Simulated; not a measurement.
Competing polymorphs of an oxide film: bulk, surface, grain-boundary, dopant and field terms: one step, computed by a small program.

Phases: monoclinic m (reference), polar orthorhombic o, tetragonal t. Free energies per formula unit (f.u.); 1 J/m^2 x angstrom^3/nm = 6.241509 meV.

Question. Free energies of the grain. Area per volume: A = 2/h + f_b/R (two free faces; the side wall 2/R is shared by two grains and carries f_b gamma); G = b + gamma Omega A.

Inputs (values chosen for the exercise, of the order of those of hafnia and zirconia):
```
quantity                                   value        unit
surface energy of m                         3.07       J/m^2
surface energy of o                         2.65       J/m^2
surface energy of t                         2.59       J/m^2
grain-boundary energy over surface energy   0.62           -
volume per formula unit Omega               34.6  angstrom^3
film thickness h                              19          nm
grain radius R                                20          nm
temperature T                                300           K
```

Geometry: columnar grains in a film.

b (meV/f.u.): m 0.00, o 69.28, t 36.60

Give: area per volume A; G less G(m); G(o) - G(m); G(t) - G(o).

Answer.

area per volume A = 0.1363 1/nm

G less G(m) (meV/f.u.): m 0.00, o 56.92, t 22.48

G(o) - G(m) = 56.92 meV/f.u.

G(t) - G(o) = -34.45 meV/f.u.

The lowest phase is m, by 22.5 meV/f.u. over t, as in the bulk terms. Caution: this is an equilibrium ranking; real films often keep the phase that nucleates first on cooling from t.

Cost: the run behind this took 0.01 s of wall time on one thread of Intel Xeon at 2.3 GHz. The host was shared with other jobs.
